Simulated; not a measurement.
Worked calculation: MOS capacitor with interface traps: C-V stretch-out, conductance peak and subthreshold swing. Computed by a small Python program that keeps every step. Command: `OMP_NUM_THREADS=1 python calculate.py 3023234 3023235 out.jsonl mostraps walk`. One thread of a shared host (Intel(R) Xeon(R) Processor @ 2.30GHz), about 0.01 s of CPU time with the checks. Intermediate numbers are printed to about 5 digits and carried at full precision; extremes and crossings named in words are read from the listed rows.

Energies at the interface are counted from the valence band. psi > 0 means bending towards depletion, so the surface potential is +psi. Boltzmann statistics, full ionisation, no quantum confinement. Traps are neutral when filled up to E_n, with a sharp (zero-temperature) occupation.

Inputs (values chosen for the exercise, modelled on silicon, with an insulator like HfO2):
```
quantity                               value         unit
gap E_g                                 1.13           eV
electron mass m_e                       0.34          m_0
valleys M_c                                6            -
hole mass m_h                          0.842          m_0
dielectric constant eps_s               11.4            -
doping N                             6.9e+15        cm^-3
insulator constant eps_ox               21.2            -
insulator thickness t_ox                  10           nm
work-function difference phi_ms        -0.21            V
fixed charge N_f                    -1.1e+12        cm^-2
trap density D_0                     1.2e+12  cm^-2 eV^-1
neutrality level E_n                   0.473           eV
capture cross-section sigma            2e-16         cm^2
band bending towards depletion psi      0.69            V
temperature T                            200            K
```

Substrate: p-type. Trap spectrum: flat.

Constants: m_0 = 9.1093837015e-31 kg; k_B = 1.380649e-23 J/K; h = 6.62607015e-34 J s; k_B = 8.617333262e-05 eV/K; eps_0 = 8.8541878128e-12 F/m; e = 1.602176634e-19 C.

## Substrate and insulator

N_c = 2 M_c (2 pi m_e k_B T/h^2)^(3/2) and N_v = 2 (2 pi m_h k_B T/h^2)^(3/2), masses in units of m_0. n_i = sqrt(N_c N_v) exp(-E_g/2 k_B T); E_F = k_B T ln(N_v/N); phi_B = (k_B T/e) ln(N/n_i); L_D = sqrt(eps_s eps_0 k_B T/(e^2 N)); C_ox = eps_ox eps_0/t_ox.

k_B T = 0.017235 eV

n_i = 75811 cm^-3

bulk E_F = 0.12638 eV

phi_B = 0.43490 V

Debye length L_D = 39.669 nm

C_ox = 1.8771 microF/cm^2

effective density of states of the majority band = 1.0554e+19 cm^-3

## Charges at the given band bending

With u = psi/k_B T and r = (n_i/N)^2: F = sqrt(exp(-u) + u - 1 + r (exp(u) - u - 1)); Q_s = -sign(u) sqrt(2) eps_s eps_0 (k_B T/e) F/L_D; C_s = (eps_s eps_0/(sqrt(2) L_D)) |1 - exp(-u) + r (exp(u) - 1)|/F; at high frequency, below strong inversion, the terms in r are dropped. D(E) = D_0. E_F at the interface is E_s = E_F + psi; Q_it = -e int from E_n to E_s of D(E) dE; C_it = e D(E_s) (per volt); V_G = phi_ms + psi - (Q_s + Q_it + e N_f)/C_ox.

E_s = 0.81638 eV

Q_s = -0.038748 microC/cm^2

C_s = 0.028799 microF/cm^2

C_s at high frequency = 0.028798 microF/cm^2

D(E_s) = 1.20e+12 cm^-2 eV^-1

Q_it = -0.066018 microC/cm^2

C_it = 0.19226 microF/cm^2

gate voltage V_G = 0.62970 V

The traps hold negative charge because E_s lies above E_n. Caution: traps deeper than about 24 k_B T and minority carriers reach equilibrium slowly or not at all, so the charges here are limits for very slow sweeps.

## Capacitances, high-low extraction and swing

C_LF = [1/C_ox + 1/(C_s + C_it)]^-1; C_HF = [1/C_ox + 1/C_s(HF)]^-1; high-low estimate D = [(1/C_LF - 1/C_ox)^-1 - (1/C_HF - 1/C_ox)^-1]/e; stretch-out |dV_G/d psi| = 1 + (C_s + C_it)/C_ox; swing factor at this bending (the subthreshold swing when psi lies between phi_B and 2 phi_B) S = ln(10) (k_B T/e)(1 + (C_s(HF) + C_it)/C_ox).

C_LF = 0.19777 microF/cm^2

C_HF = 0.028363 microF/cm^2

high-low estimate of D = 1.2000e+12 cm^-2 eV^-1

stretch-out = 1.1178

swing factor S = 44.358 mV/decade

The traps add 4.06 mV/decade to the swing, whose thermal limit is 39.7.

## Conductance peak

v = sqrt(3 k_B T/m) with the majority mass; surface density n_s = N exp(-psi/k_B T); tau = 1/(sigma v n_s); for a continuum of levels G_p/omega = C_it ln(1 + omega^2 tau^2)/(2 omega tau), which peaks at omega tau = 1.98, the frequency 1.98/(2 pi tau); potential fluctuations are left out.

v = 1.0392e+07 cm/s

n_s = 0.028289 cm^-3

trap time constant = 1.7007e+10 s

peak frequency = 1.8529e-11 Hz

peak of G_p/omega = 0.077360 microF/cm^2

Caution: near and beyond midgap the traps also exchange with the minority band, so this majority-carrier time constant and peak do not apply.

## The C-V curve with and without traps

C/C_ox = 1/(1 + C_ox/(C_s + C_it)) at low frequency; without traps C_it = Q_it = 0; the high-frequency column uses C_s(HF) alone.

Along the curve:
```
psi (V)   E_s (eV)      V_G (V)  V_G, no traps (V)  C_LF/C_ox  C_LF/C_ox, no traps  C_HF/C_ox  D (cm^-2 eV^-1)
-0.04310   0.08328  -2.0887e-01           -0.16895    0.31802              0.26680    0.26680         1.20e+12
0.00862    0.13500  -1.4103e-01           -0.10641    0.17896              0.10358    0.10358         1.20e+12
0.13000    0.25638   1.5379e-04            0.02234    0.12271              0.03610    0.03610         1.20e+12
0.25400    0.38038   1.4065e-01            0.15014    0.11370              0.02521    0.02521         1.20e+12
0.37700    0.50338   2.7910e-01            0.27599    0.10985              0.02055    0.02055         1.20e+12
0.50000    0.62638   4.1709e-01            0.40138    0.10757              0.01779    0.01779         1.20e+12
0.62300    0.74938   5.5479e-01            0.52648    0.10602              0.01591    0.01591         1.20e+12
0.74700    0.87338   6.9340e-01            0.65239    0.10488              0.01453    0.01452         1.20e+12
0.87000    0.99638   8.3097e-01            0.77737    0.11470              0.02641    0.01344         1.20e+12
```

The same range of bending takes 1.040 V with traps and 0.946 V without: a stretch-out of 9.9 %. The minimum of C_LF/C_ox among these rows rises from 0.015 to 0.105. Fixed charge shifts both curves rigidly by +0.094 V, while the shift from trap charge changes sign where E_s passes E_n. Caution: with a gap of more than 50 k_B T deep traps and minority carriers reach equilibrium slowly or not at all, so this curve is a limit for very slow sweeps.

Checks made by the program: C_s against a finite difference of Q_s (relative difference below 1e-10); C_it against a finite difference of Q_it (relative difference below 1e-10).
